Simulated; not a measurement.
Precursor delivery and alloy composition in metal-organic vapour-phase epitaxy. From one set of inputs to another, one input at a time. Computed by a small Python program. Command: `OMP_NUM_THREADS=1 python calculate.py 3001655 3001656 out.jsonl movpe ladder`. One thread of a shared host (Intel(R) Xeon(R) Processor @ 2.30GHz), about 0.01 s of CPU time with the checks.

Carrier gas leaves each bubbler saturated. Group-III species cross a boundary layer and react at the surface; element 2 can also desorb. The film is (1)_(1-x) (2)_x V with a zinc-blende cell.

The inputs printed are set A. Set A is close to those used for AlGaAs from TMAl and TEGa; the values taken over come from a set close to those used for AlGaAs from TMAl and TMGa. Inputs not listed in the table keep their values of set A, so the rows need not describe a real material.

Inputs (values chosen for the exercise, close to those used for AlGaAs from TMAl and TEGa):
```
quantity,value,unit
source 1: a in log10(p/torr) = a - b/T,8.22,-
source 1: b,2134,K
source 1: bath temperature,22,C
source 1: carrier flow,5.4,sccm
source 2: a,8.08,-
source 2: b,2162,K
source 2: bath temperature,18,C
source 2: carrier flow,18,sccm
bubbler pressure p_b,600,torr
group-V hydride flow,74,sccm
total flow,15,slm
reactor pressure p,40,torr
diffusivity D0 at 273.15 K and 760 torr,0.33,cm^2/s
boundary layer delta,0.96,cm
prefactor of the surface rate k_s,2e+13,cm/s
energy of k_s,1.85,eV
prefactor of the loss of element 2,2.8e+17,layers/s
energy of the loss,3.61,eV
lattice constant a,5.655,angstrom
growth temperature T,590,C
```

Constants: k_B = 1.380649e-23 J/K; k_B = 8.617333262e-05 eV/K.

Method:
- Temperatures in kelvin are T(C) + 273.15.
- Vapour pressure p_v = 10^(a - b/T); precursor flow = carrier flow x p_v/(p_b - p_v); 1 sccm = 44.615 micromol/min; V/III = hydride flow over the sum of both; gas share x_g = F2/(F1 + F2).
- Partial pressure p_i = p F_i/(44615 x total flow in slm); density n_i = p_i/(k_B T), 1 torr = 133.322 Pa; D = D0 (T/273.15)^1.75 (760/p), h = D/delta, the same for both; k_s = prefactor x exp(-energy/(k_B T)); arrival J_i = n_i/(1/h + 1/k_s); in layers per second g_i = J_i a^2/2 (two group-III sites per a^2 on (001)).
- Loss of element 2 is r x with r = prefactor x exp(-energy/(k_B T)). Then x = (g2 - r x)/(g1 + g2 - r x), or r x^2 - (g1 + g2 + r) x + g2 = 0, smaller root; growth rate G = g1/(1 - x) layers/s; one layer is a/2 thick, 1 angstrom/s = 0.36 um/h.
- Distribution coefficient = [x/(1 - x)]/[x_g/(1 - x_g)], x_g = g2/(g1 + g2).

Each row keeps all changes above it:
```
input moved,from,to,solid share x,growth rate G (um/h),distribution coefficient
set A,-,-,0.6040,0.4640,0.9995
source 2: bath temperature (C),18,-1,0.3149,0.2682,0.9991
total flow (slm),15,14,0.3149,0.2874,0.9992
reactor pressure p (torr),40,760,0.3149,0.3293,0.9993
prefactor of the loss of element 2 (layers/s) and energy of the loss (eV),"2.8e+17, 3.61","1.6e+17, 3.59",0.3150,0.3293,0.9995
growth temperature T (C),590,640,0.3135,0.3448,0.9928
prefactor of the surface rate k_s (cm/s) and energy of k_s (eV),"2e+13, 1.85","5.6e+13, 1.81",0.3135,0.3454,0.9928
source 2: carrier flow (sccm),18,3.7,0.0856,0.2593,0.9904
```

Solid share x goes from 0.604 to 0.0856, a factor 0.142 in all. The largest single move comes from source 2: carrier flow (a factor 0.273). Growth rate G goes from 0.464 to 0.259, a factor 0.559 in all. The largest single move comes from source 2: bath temperature (a factor 0.578), and reactor pressure p works against it (a factor 1.15). Distribution coefficient goes from 0.999 to 0.990, a factor 0.9910 in all. The largest single move comes from growth temperature T (a factor 0.9933). The single moves hold for this order of the switches; the total does not depend on the order.

Caution (all rows): trimethylaluminium is largely a dimer in the vapour, which would double its metal flow; it is counted as a monomer here. Caution (all rows): the lattice constant is held fixed as x changes, delta does not respond to the flow, both precursors share one D and k_s, and gas-phase side reactions are left out.

Extremes, crossings and ranges named in words are read from the listed rows.
